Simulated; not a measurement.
Worked calculation: silicon, its oxide and volatile SiO: active and passive oxidation, oxide removal in vacuum and hydrogen. Computed by a small Python program that keeps every step. Command: `OMP_NUM_THREADS=1 python calculate.py 3012978 3012979 out.jsonl sioeq walk`. One thread of a shared host (Intel(R) Xeon(R) Processor @ 2.30GHz), about 0.01 s of CPU time with the checks. Intermediate numbers are printed to about 7 digits and carried at full precision; extremes and crossings named in words are read from the listed rows.

Ideal gases, pure solids, standard pressure 1e5 Pa; N_Si = 49.9 atoms/nm^3, N_ox = 22.1 SiO2/nm^3, masses SiO 44.085 u and O2 31.998 u.

Inputs (values chosen for the exercise, modelled on the Si-O-H system): dH of Si + SiO2 -> 2 SiO(g) = 679.7 kJ/mol; dS of Si + SiO2 -> 2 SiO(g) = 334 J/(mol K); temperature T = 1060 K; total pressure p = 1000 Pa; oxidant fraction y = 25 ppm; gas diffusivity of the oxidant at 273 K and 1e5 Pa = 0.24 cm^2/s; diffusivity ratio D(SiO)/D(oxidant) = 0.71; boundary layer delta = 0.7 cm; oxide thickness d = 1.3 nm; evaporation coefficient alpha of SiO = 0.0051.

Ambient: O2 in an inert gas.

Constants: R = 8.314462618 J/(mol K); u = 1.6605390666e-27 kg; k_B = 1.380649e-23 J/K; e = 1.602176634e-19 C; N_A = 6.02214076e+23 1/mol.

## SiO pressure over Si and SiO2

At the Si/SiO2 contact p_eq(SiO) = 1e5 Pa x exp[-(dH - T dS)/(2 R T)]. Free evaporation: flux = alpha p_eq/sqrt(2 pi M k_B T); two SiO remove one SiO2, so the oxide thins at flux/(2 N_ox).

p_eq(SiO) = 9.467299e-04 Pa

evaporation flux = 0.05884936 1/(nm^2 s)

thinning rate = 0.001331434 nm/s

time to remove the oxide in vacuum = 976.3912 s

p_eq rises a decade for each 63 K. Caution: real oxides go by voids that nucleate and spread, which takes longer than uniform thinning.

## Active or passive

At the Si/SiO2 contact p_eq(SiO) = 1e5 Pa x exp[-(dH - T dS)/(2 R T)]. Wagner's model: across one boundary layer the oxidant flows in and SiO out, 2 Si + O2 -> 2 SiO, so p_SiO(surface) = 2 p_ox/ratio of diffusivities. Oxide forms when this reaches p_eq: p_c = (1/2) [D(SiO)/D(ox)] p_eq. D = D0 (T/273)^1.75 (1e5/p); etch rate when active = 2 D p_ox/(delta k_B T N_Si). The oxidant pressure at the surface is taken as zero. p_ox = y p.

oxidant pressure p_ox = 0.025 Pa

critical pressure p_c = 3.360891e-04 Pa

p_ox/p_c = 74.38504

etch rate at min(p_ox, p_c) = 0.2033573 nm/min

temperature above which the surface stays bare = 1193.360 K

Passive: oxide covers the surface; the rate given is the largest active one, reached just below p_c.

## Removing the oxide in this ambient

The net loss of SiO is the evaporation flux alpha p_eq/sqrt(2 pi M k_B T) in series with diffusion, D(SiO) p_eq/(delta k_B T) with D(SiO) = ratio x D0 (T/273)^1.75 (1e5/p), less the oxidant supply, p_ox/p_c times that diffusion flux; time = 2 N_ox d/flux; none if the net flux is not positive (shown as 0).

net flux of SiO = 0 1/(nm^2 s)

bake time = 0 s

The oxide cannot be removed at this T.

## The boundary against temperature

The formulas are those given above.

Boundary:
```
T (K)  p_eq(SiO) (Pa)      p_c (Pa)   p_c/p (ppm)  largest etch rate, at p_ox = p_c (nm/min)  state at p_ox
973      3.011797e-05  1.069188e-05  1.069188e-02                               6.066869e-03        passive
1048     6.087920e-04  2.161212e-04  2.161212e-01                               1.296565e-01        passive
1123     8.236002e-03  2.923781e-03  2.923781e+00                               1.847377e+00        passive
1198     8.041219e-02  2.854633e-02  2.854633e+01                               1.893297e+01         active
1273     6.002336e-01  2.130829e-01  2.130829e+02                               1.479095e+02         active
1348     3.582407e+00  1.271755e+00  1.271755e+03                               9.215029e+02         active
1423     1.771112e+01  6.287446e+00  6.287446e+03                               4.744647e+03         active
1498     7.461345e+01  2.648777e+01  2.648777e+04                               2.077329e+04         active
```

From 973 to 1498 K the tolerated oxidant rises by 6.4 decades, with the slope dH/2 = 3.52 eV. The given ambient is active in 5 of the eight rows. At 973 K a bare surface needs under 1.1e-5 Pa of oxidant, which is why cool epitaxy needs ultraclean gas, low pressure or high vacuum.

Checks made by the program: van 't Hoff slope (relative difference below 1e-10).
